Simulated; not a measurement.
Worked calculation: transient enhanced diffusion after implantation: plus-n interstitials, dissolving clusters and loss to the surface. Computed by a small Python program that keeps every step. Command: `OMP_NUM_THREADS=1 python calculate.py 3024184 3024185 out.jsonl ted walk`. One thread of a shared host (Intel(R) Xeon(R) Processor @ 2.30GHz), about 0.01 s of CPU time with the checks. Intermediate numbers are printed to about 6 digits and carried at full precision; extremes and crossings named in words are read from the listed rows.

The implant leaves n Q interstitials in clusters at depth R_p. While clusters last they hold the free interstitials at a supersaturation S = C_I/C_I*; interstitials drain to the surface, and the part f_I of the dopant diffusion that uses interstitials speeds up in proportion to S.

Inputs (values chosen for the exercise, modelled on boron in silicon):

| quantity | value | unit |
|---|---|---|
| dopant prefactor D0 | 1.17 | cm^2/s |
| dopant activation energy E | 3.5 | eV |
| interstitial share f_I of the diffusion | 0.95 | - |
| prefactor of D_I C_I* | 1.8e+26 | 1/(cm s) |
| activation energy of D_I C_I* | 4.92 | eV |
| prefactor S0 of the supersaturation | 3.8e-05 | - |
| energy E_S of the supersaturation | 1.59 | eV |
| implant dose Q | 3.4e+13 | 1/cm^2 |
| interstitials kept per ion n | 1.5 | - |
| depth of the damage R_p | 54 | nm |
| surface recombination length L_s | 14 | nm |
| starting width of the dopant profile sigma_0 | 18 | nm |
| anneal (peak) temperature T | 900 | C |
| hold time t | 1.2 | s |

Anneal: isothermal.

Constants: k_B = 8.617333262e-05 eV/K.

## Rates at the anneal temperature

D* = D0 exp(-E/(k_B T)); D_I C_I* = P0 exp(-E_I/(k_B T)); S = 1 + S0 exp(E_S/(k_B T)); flux to the surface J = D_I C_I* (S - 1)/(R_p + L_s); D/D* = f_I S + (1 - f_I)/S, taking vacancies as depleted to 1/S. 1 nm = 1e-7 cm. Temperatures in kelvin are T(C) + 273.15.

equilibrium diffusivity D* = 1.07748e-15 cm^2/s

D_I C_I* = 131602 1/(cm s)

supersaturation S = 258.231

flux J = 4.97826e+12 1/(cm^2 s)

enhancement D/D* = 245.319

## Duration and total effect at this temperature

The clusters last tau = n Q/J. If they dissolve fully at this T, the extra budget is (D/D* - 1) D* tau.

duration tau = 10.2445 s

extra budget if complete = 2.69686e-12 cm^2

For f_I S well above 1 this is f_I n Q (R_p + L_s) D*/(D_I C_I*) = 2.70e-12 cm^2, which does not depend on S.

## The anneal

Isothermal: T is constant for the time t. Integrate dN/dt = -J while N > 0 from N = n Q, and d(Dt)/dt = D* (D/D*) while N > 0, D* afterwards; sigma^2 = sigma_0^2 + 2 (Dt).

budget (Dt) with the transient = 3.17191e-13 cm^2

budget without it = 1.29297e-15 cm^2

share of interstitials left = 0.882864

final width sigma = 19.6834 nm

width without the transient = 18.0072 nm

88 % of the interstitials remain and will act in later steps. The budget is 245 times the equilibrium one. Caution: a constant S is a simplification: real clusters ripen, so S falls during the anneal; extrinsic diffusion, dopant clustering and the effect of the surface on the dopant profile are ignored.

## Complete anneals at different temperatures

Each row is isothermal and lasts just tau = n Q/J; total budget D* (D/D*) tau, equilibrium part D* tau; sigma^2 = sigma_0^2 + 2 (Dt).

Removing all clusters:

| T (C) | S | tau (s) | total budget (cm^2) | equilibrium part (cm^2) | sigma (nm) |
|---|---|---|---|---|---|
| 700 | 6519.13 | 8.92331e+03 | 4.83861e-11 | 7.81282e-15 | 100.006 |
| 750 | 2581.61 | 1.28162e+03 | 2.11566e-11 | 8.62644e-15 | 67.493 |
| 800 | 1114.83 | 2.20560e+02 | 9.99488e-12 | 9.43728e-15 | 48.197 |
| 850 | 519.09 | 4.43954e+01 | 5.05070e-12 | 1.02421e-14 | 36.526 |
| 900 | 258.23 | 1.02445e+01 | 2.70789e-12 | 1.10382e-14 | 29.421 |
| 950 | 136.24 | 2.66509e+00 | 1.53032e-12 | 1.18237e-14 | 25.101 |
| 1000 | 75.79 | 7.70663e-01 | 9.06931e-13 | 1.25969e-14 | 22.481 |
| 1050 | 44.25 | 2.44760e-01 | 5.61471e-13 | 1.33565e-14 | 20.888 |
| 1100 | 27.03 | 8.45071e-02 | 3.62117e-13 | 1.41016e-14 | 19.910 |

tau falls by a factor 110000 from the first row to the last, with an activation energy near E_I - E_S = 3.33 eV. The total budget goes from 4.84e-11 to 3.62e-13 cm^2: a hotter anneal gives less diffusion, as D*/(D_I C_I*) falls with an energy E_I - E = 1.42 eV. This is why damage is removed hot and fast.

Checks made by the program: budget against direct integration (relative difference below 1e-10).
